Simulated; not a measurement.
Changing the temperature T: Ellingham lines: oxide stability, oxygen pressures, gas ratios and reactions at interfaces. Computed by a small Python program. Command: `OMP_NUM_THREADS=1 python calculate.py 3000469 3000470 out.jsonl elling sweep`. One thread of a shared host (Intel(R) Xeon(R) Processor @ 2.30GHz), about 0.01 s of CPU time with the checks.

dG = dH - T dS with constant dH and dS, pure solids at unit activity unless said otherwise, pressures in bar. The gas reaction is 2 H2 + O2 -> 2 H2O. Melting, changes of phase, lower oxides and carbides, which would bend or add lines, are left out.

Inputs (values chosen for the exercise, modelled on CoO (oxide 1) and WO2 (oxide 2)):
```
quantity,value,unit
dH of oxide 1,-470.4,kJ/mol O2
dS of oxide 1,-141,J/(mol K)
dH of oxide 2,-579.9,kJ/mol O2
dS of oxide 2,-175,J/(mol K)
dH of the gas reaction,-492,kJ/mol O2
dS of the gas reaction,-110,J/(mol K)
"metal atoms per O2 in oxide 1, n",2,-
activity of metal 1 in an alloy,0.0029,-
"gas ratio supplied, reducing over oxidising",2000,-
dH of 2 C + O2 -> 2 CO,-223,kJ/mol O2
dS of 2 C + O2 -> 2 CO,175,J/(mol K)
```

Reactions per mole of O2: 2 Co + O2 -> oxide 1; W + O2 -> oxide 2. Gas buffer: H2/H2O.

Constants: R = 8.314462618 J/(mol K).

Method:
- dG = dH - T dS; metal and oxide coexist at log10 p(O2) = dG/(R T ln 10).
- Metal 2 + oxide 1 -> metal 1 + oxide 2 has dG_x = dG_2 - dG_1 per mole of O2 moved. With metal 1 dissolved at activity a the reaction gains n R T ln a; it is at equilibrium for log10 a* = -dG_x/(n R T ln 10). The lines cross at T_x = (dH_2 - dH_1)/(dS_2 - dS_1).
- log10 p(O2) of the gas = dG_gas/(R T ln 10) - 2 log10(ratio); an oxide is in equilibrium with the ratio log10 r* = (dG_gas - dG_oxide)/(2 R T ln 10).
- With r* the gas ratio in equilibrium with oxide 1 (a higher ratio reduces it), r* = ratio at T_r = (dH_gas - dH_1)/(dS_gas - dS_1 + 2 R ln ratio), given only if between 300 and 2500 K. Carbon reduces oxide 1 at 1 bar of CO above T_C = (dH_C - dH_1)/(dS_C - dS_1); log10 p(CO) at T = (dG_1 - dG_C)/(2 R T ln 10).

One run for each value:
```
temperature T (K),log10 p(O2) of oxide 1,log10 p(O2) of oxide 2,log10 p(O2) of the gas,log10 r* of oxide 1,log10 a*,log10 p(CO)
500,-41.776,-51.440,-52.254,-1.9379,4.8316,-4.6697
638,-31.147,-38.336,-41.137,-1.6938,3.5945,-1.8745
775,-24.339,-29.943,-34.016,-1.5375,2.8021,-0.0842
912,-19.577,-24.072,-29.035,-1.4282,2.2478,1.1682
1050,-16.036,-19.707,-25.332,-1.3469,1.8356,2.0993
1190,-13.283,-16.313,-22.452,-1.2837,1.5152,2.8232
1320,-11.249,-13.806,-20.325,-1.2370,1.2785,3.3580
1460,-9.464,-11.606,-18.458,-1.1960,1.0708,3.8274
1600,-7.992,-9.791,-16.918,-1.1622,0.8994,4.2146
```

Over the rows, log10 p(O2) of oxide 1 rises from -41.8 to -7.99; log10 p(O2) of oxide 2 rises from -51.4 to -9.79; log10 p(O2) of the gas rises from -52.3 to -16.9. Against 1/T, log10 p(O2) of oxide 1 is a straight line of slope dH/(R ln 10) = -24570 K.

Extremes, crossings and ranges named in words are read from the listed rows.
